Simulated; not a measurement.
Scattering rates of a carrier in a spherical band by Fermi's golden rule: one step, computed by a small program.

For isotropic or elastic processes the rate listed is the momentum relaxation rate; for polar optical scattering the out-scattering rate W and the momentum rate W (1 - (k'/k) <cos>) differ. Transfer to upper valleys is left out, so total rates above their minima (about 0.3 eV in GaAs) are too low.

Question. All rates at E. Kane band: hbar^2 k^2/(2 m) = E (1 + alpha E), speed v = hbar k/(m (1 + 2 alpha E)), states per spin, volume and energy g(E) = m k (1 + 2 alpha E)/(2 pi^2 hbar^2); overlap factors are set to 1. Masses are multiplied by m_0 and all formulas are in SI units. Phonon occupation N_q = 1/(exp(hbar w/(k_B T)) - 1). Acoustic deformation potential (elastic, equipartition, absorption and emission together): 1/tau = 2 pi k_B T D_A^2 g(E)/(hbar rho v_l^2). Polar optical, unscreened: W = e^2 w (1/eps_inf - 1/eps_s) m (1 + 2 alpha E') ln|(k + k')/(k - k')| / (4 pi eps_0 hbar^2 k), times N_q for absorption (E' = E + hbar w) and N_q + 1 for emission (E' = E - hbar w > 0), with alpha = 0 for a parabolic band; mean cosine of the angle <cos> = (k^2 + k'^2)/(2 k k') - 1/ln|(k + k')/(k - k')|. Momentum rate of a polar process: W (1 - (k'/k) <cos>). Singly charged impurities, momentum relaxation: 1/tau = N_I e^4 m (1 + 2 alpha E) Phi/(8 pi (eps_s eps_0)^2 hbar^3 k^3), with alpha = 0 for a parabolic band. Conwell-Weisskopf: Phi = ln(1 + y^2), y = 4 pi eps_s eps_0 E N_I^(-1/3)/e^2 (largest impact parameter N_I^(-1/3)/2). Neutral impurities (Erginsoy): 1/tau = 20 N_n a_B hbar/m, a_B = 4 pi eps_s eps_0 hbar^2/(m e^2). Rates add: 1/tau_m is the sum, and the mean free path is v tau_m.

Inputs (values chosen for the exercise, modelled on Ga2O3): effective mass m = 0.281 m_0; non-parabolicity alpha = 0.14 1/eV; static permittivity eps_s = 10.2; high-frequency permittivity eps_inf = 3.6; density rho = 5880 kg/m^3; sound velocity v_l = 6680 m/s; acoustic deformation potential D_A = 6.8 eV; optical phonon energy hbar w = 44 meV; ionised impurity density N_I = 1.1e+17 1/cm^3; temperature T = 300 K; carrier energy E = 150 meV; neutral impurity density N_n = 1.3e+15 1/cm^3.

Crystal: polar. Band: Kane. Impurity formula: Conwell-Weisskopf. Further scattering: neutral impurities.

Constants: k_B = 1.380649e-23 J/K; e = 1.602176634e-19 C; hbar = 1.054571817e-34 J s; m_0 = 9.1093837015e-31 kg; k_B = 8.617333262e-05 eV/K; hbar = 6.582119569e-16 eV s; eps_0 = 8.8541878128e-12 F/m.

Give: Momentum relaxation rates; momentum relaxation time tau_m; mean free path.

Answer.

Momentum relaxation rates:
```
process             rate (1/s)  share (%)
acoustic             1.442e+12      1.401
optical absorption   1.031e+13      10.02
optical emission     9.069e+13      88.15
ionised impurity     4.153e+11     0.4037
neutral impurity     2.058e+10    0.02000
```

momentum relaxation time tau_m = 9.720 fs

mean free path = 4.085 nm

The largest rate is optical emission (88 %), then optical absorption (10 %). Caution: Erginsoy's formula holds for k a_B below about 0.5 and for dopants that stay neutral, which means low temperature; elsewhere it is only a rough constant rate.

Timing: the run behind this took 0.01 s (wall time) on one thread of Intel Xeon at 2.3 GHz. The host was shared, so the time is rough.
